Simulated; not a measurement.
Diffusion-limited precipitation (Ham) of oxygen in silicon, with curvature and internal gettering. Changing the temperature T. Computed by a small Python program. Command: `OMP_NUM_THREADS=1 python calculate.py 3003202 3003203 out.jsonl oxyprecip sweep`. One thread of a shared host (Intel(R) Xeon(R) Processor @ 2.30GHz), about 0.02 s of CPU time with the checks.

N equal spheres grow from a supersaturated solution; each draws the steady flux of an isolated sphere, and the matrix concentration C falls as they grow.

Inputs (values chosen for the exercise, modelled on interstitial oxygen and iron in Czochralski silicon):
```
quantity                                 value    unit
oxygen concentration C0                7.5e+17  1/cm^3
solubility prefactor                   7.9e+22  1/cm^3
solubility energy                         1.52      eV
diffusion prefactor                       0.11  cm^2/s
diffusion energy                          2.55      eV
oxygen density in the precipitate C_p  4.6e+22  1/cm^3
interface energy gamma                    0.47   J/m^2
precipitate density N                  3.2e+09  1/cm^3
starting radius r0                         4.4      nm
time t                                      13       h
```

Constants: k_B = 8.617333262e-05 eV/K; k_B = 1.380649e-23 J/K.

Method:
- C* and D are prefactor x exp(-energy/(k_B T)); S = C0/C*; capillary length l = 2 gamma/(C_p k_B T); critical radius r_c = l/ln S (strain ignored).
- Temperatures in kelvin are T(C) + 273.15.
- dr/dt = D (C - C* exp(l/r))/(C_p r), C = C0 - (4 pi/3) N C_p (r^3 - r0^3), integrated adaptively (tolerance 1e-10); oxygen precipitated = C0 - C, its share of the excess = (C0 - C)/(C0 - C*).

One run for each value:
```
temperature T (C)  oxygen precipitated (1/cm^3)  radius r (nm)  supersaturation S  critical radius r_c (nm)
700                                  4.2992e+12          4.517         7.0673e+02                    0.2318
750                                  1.9768e+13          4.894         2.9145e+02                    0.2549
800                                  8.5943e+13          6.078         1.3054e+02                    0.2831
850                                  3.7873e+14          8.877         6.2799e+01                    0.3183
900                                  1.6769e+15         14.103         3.2156e+01                    0.3635
950                                  6.9867e+15         22.517         1.7391e+01                    0.4237
1000                                 2.5784e+16         34.733         9.8712e+00                    0.5077
1050                                 7.9355e+16         50.500         5.8479e+00                    0.6334
1100                                 1.8435e+17         66.874         3.5990e+00                    0.8417
1150                                 2.7544e+17         76.449         2.2918e+00                    1.2540
1200                                 2.1507e+17         70.398         1.5048e+00                    2.4584
```

Describe and explain the trends.

Over the rows, oxygen precipitated (1/cm^3) goes from 4.30e12 through a maximum among these rows, 2.75e17 at 1150, to 2.15e17; radius r (nm) goes from 4.52 through a maximum among these rows, 76.4 at 1150, to 70.4; supersaturation S falls from 707 to 1.50. Diffusion speeds up with T while the supersaturation shrinks.

Caution (rows 700, 750, 800, 850): a critical radius of a few angstrom is a cluster of a few atoms, where a continuum interface energy is only a guide.

Extremes, crossings and ranges named in words are read from the listed rows.
